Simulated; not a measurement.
Electron mobility of a polar semiconductor by Rode's iterative solution of the Boltzmann equation: one step, computed by a small program. Command: `OMP_NUM_THREADS=1 python calculate.py 3005775 3005776 out.jsonl rode walk`. One thread of a shared host (Intel(R) Xeon(R) Processor @ 2.30GHz), about 0.01 s of CPU time with the checks.

The distribution is f(E) + e F l(E) (-df/dE) cos(theta) for a weak field F, theta counted from the force; l(E) is a mean free path. Elastic processes enter by their momentum rate, polar optical phonons by out- and in-scattering terms. One valley only: where upper valleys lie close, measured mobilities are lower. The density n is prescribed, even where a narrow-gap material would have more intrinsic carriers.

Question. The first two iterations on one ladder of the grid. Iteration: l_new(E) = [v(E) + c+ l(E + hbar w) + c- l(E - hbar w)]/(nu + S_o), from l = 0.

Inputs (values chosen for the exercise, modelled on AlN): temperature T = 300 K.

Band: Kane. Elastic processes: acoustic, piezoelectric, impurity.

Points j = s/2, s/2 + s, ... (the first seven rungs, or as many as the grid holds), rates in 1e12/s:
```
E (meV)   v (m/s)        nu       S_o        c+        c-
61.875   254078.2  1.988608    2.9056  1.190099   0.00000
171.875  416716.4  2.496338  122.2310  1.467502  48.97151
281.875  525361.2  3.025196  145.5046  1.533271  78.63202
391.875  610046.1  3.524936  148.9605  1.550531  89.27493
```

Give: l after iteration 1; l after iteration 2 (all rungs but the last shown).

Answer.

l after iteration 1 (nm): 51.91  3.34  3.54  4.00

l after iteration 2 (all rungs but the last shown) (nm): 52.73  23.77  5.35

In-scattering lengthens l on the lowest rung by 1.6 % and on the second by 611.3 % in this step.
